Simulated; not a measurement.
Repeaters on a long line.

k repeaters of size h (resistance R0/h, input and output capacitance h C0 each) cut the line into k parts: t = k [0.69 (R0/h)(c Lr/k + 2 h C0) + 0.38 r c (Lr/k)^2 + 0.69 r (Lr/k) h C0]. The best size is h = sqrt(R0 c/(r C0)) for any k. Switched capacitance c Lr + 2 k h C0.

Parameters, values chosen for the exercise: resistance of a unit repeater R0 = 5400 ohm; input capacitance of a unit repeater C0 = 0.054 fF; length of the long line Lr = 470 um.

r = 1.08983 ohm/um
c = 0.175313 fF/um

The same in every row: best h = 126.8.

Result of one run:

| t at best h (ps) | t at h/2 (ps) | capacitance at best h (fF) | capacitance at h/2 (fF) |
|---|---|---|---|
| 21.28 | 22.49 | 96.09 | 89.25 |

Which number of repeaters k gave this result: 1, 2, 3, 9 or 19?

k = 1.

The whole series:

| k | t at best h (ps) | t at h/2 (ps) | capacitance at best h (fF) | capacitance at h/2 (fF) |
|---|---|---|---|---|
| 1 | 21.28 | 22.49 | 96.09 | 89.25 |
| 2 | 13.67 | 14.88 | 109.8 | 96.09 |
| 3 | 11.39 | 12.60 | 123.5 | 102.9 |
| 5 | 10.06 | 11.27 | 150.9 | 116.6 |
| 6 | 9.929 | 11.14 | 164.6 | 123.5 |
| 9 | 10.24 | 11.46 | 205.7 | 144.0 |
| 13 | 11.31 | 12.52 | 260.5 | 171.4 |
| 19 | 13.33 | 14.54 | 342.7 | 212.5 |

The delay goes from 21.3 through a minimum of 9.93 (at k = 6 among the rows listed) to 13.3 ps; the continuous optimum is k = Lr sqrt(0.38 r c/(1.38 R0 C0)) = 6.31. At the best row, halving their size costs 12.2 % in delay and saves 25.0 % of the switched capacitance.

Numbers from a small program (`OMP_NUM_THREADS=1 python calculate.py 2100080 2100081 out.jsonl`; about 0.01 s on one thread of a shared Intel Xeon 2.30GHz).
